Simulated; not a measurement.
Self-consistent Fermi level with native defects, at growth and after a quench. Changing the growth temperature T_g. Computed by a small Python program. Command: `OMP_NUM_THREADS=1 python calculate.py 3024364 3024365 out.jsonl scfermi sweep`. One thread of a shared host (Intel(R) Xeon(R) Processor @ 2.30GHz), about 0.07 s of CPU time with the checks.

Energies are counted from the top of the valence band (VBM); when the gap shrinks with temperature the conduction band moves and the levels stay. D and A draw on one reservoir with opposite signs, as the two vacancies of a compound do.

Inputs (values chosen for the exercise, with bands modelled on GaAs): gap E_g at 300 K = 1.39 eV; slope -dE_g/dT above 300 K = 0.00047 eV/K; electron mass m_e = 0.0646 m_0; valleys M_c = 1; hole mass m_h = 0.521 m_0; E_f of the neutral native donor D = 2.263 eV; E_f of the neutral native acceptor A = 1.647 eV; shift s of the chemical potential = 0.054 eV; site density N_s = 3.8e+22 cm^-3; temperature of use T = 400 K.

Added shallow dopant: none.

levels of D above the VBM, most positive state first (eV): [0.701, 0.796, 1.13]

levels of A above the VBM, (0/-1) first (eV): [0.561]

Constants: m_0 = 9.1093837015e-31 kg; k_B = 1.380649e-23 J/K; h = 6.62607015e-34 J s; k_B = 8.617333262e-05 eV/K.

Method:
- E_f(D, 0) = input + s and E_f(A, 0) = input - s; E_f(q, E_F = 0) follows from the levels, eps(q/q-1) = E_f(q - 1) - E_f(q) at E_F = 0.
- E_g(T) = E_g - slope x max(0, T - 300 K).
- N_c = 2 M_c (2 pi m_e k_B T/h^2)^(3/2) and N_v = 2 (2 pi m_h k_B T/h^2)^(3/2), masses in units of m_0.
- At growth T = T_g.
- n = N_c F_1/2((E_F - E_g)/k_B T), p = N_v F_1/2(-E_F/k_B T).
- F_1/2(eta) = (2/sqrt(pi)) int_0^infinity sqrt(x)/(1 + exp(x - eta)) dx, by the trapezoid rule in t = sqrt(x) with step 0.02 up to t = 12 (for eta < -12 by exp(eta) - exp(2 eta)/2^(3/2)).
- In equilibrium c_q = N_s exp(-(E_f(q, 0) + q E_F)/k_B T).
- Net charge = p - n + sum q c_q; the log ratio is ln(positive charge/negative charge).
- E_F is the root of the log ratio, by 50 bisections between -0.5 eV and E_g + 0.5 eV.
- After a quench the totals of D and A stay as grown, and each is shared among its charge states with weights exp(-(E_f(q, 0) + q E_F)/k_B T).

One run for each value; columns: (1) growth temperature T_g (K); (2) total D (cm^-3); (3) total A (cm^-3); (4) E_F at growth (eV); (5) E_F after the quench (eV); (6) n after the quench (cm^-3); (7) p after the quench (cm^-3):
```
(1)          (2)         (3)      (4)      (5)         (6)         (7)
590   3.0705e+07  1.7332e+10  0.70643  0.70004  5.0283e+09  2.1983e+10
670   3.0247e+09  4.6662e+11  0.69838  0.60421  3.1189e+08  3.5441e+11
750   1.1265e+11  6.2939e+12  0.69024  0.54384  5.4117e+07  2.0426e+12
840   2.9145e+12  6.5732e+13  0.68097  0.51444  2.3063e+07  4.7929e+12
920   3.0904e+13  3.6306e+14  0.67266  0.52572  3.1994e+07  3.4550e+12
1000  2.2391e+14  1.5391e+15  0.66450  0.55207  6.8714e+07  1.6087e+12
1100  1.7368e+15  7.0715e+15  0.65516  0.59460  2.3602e+08  4.6833e+11
1200  9.1208e+15  2.5714e+16  0.64787  0.66932  2.0619e+09  5.3608e+10
```

Over the rows, total D (cm^-3) rises from 3.07e7 to 9.12e15 (exponent d ln y / d ln x 36 between the first rows and 19 between the last); total A (cm^-3) rises from 1.73e10 to 2.57e16 (exponent d ln y / d ln x 26 between the first rows and 15 between the last); E_F at growth (eV) falls from 0.706 to 0.648 (exponent d ln y / d ln x -0.090 between the first rows and -0.13 between the last). Lines through ln c against 1/(k_B T_g) give apparent energies of 1.96 eV for D and 1.42 eV for A; they include the movement of E_F with T_g.
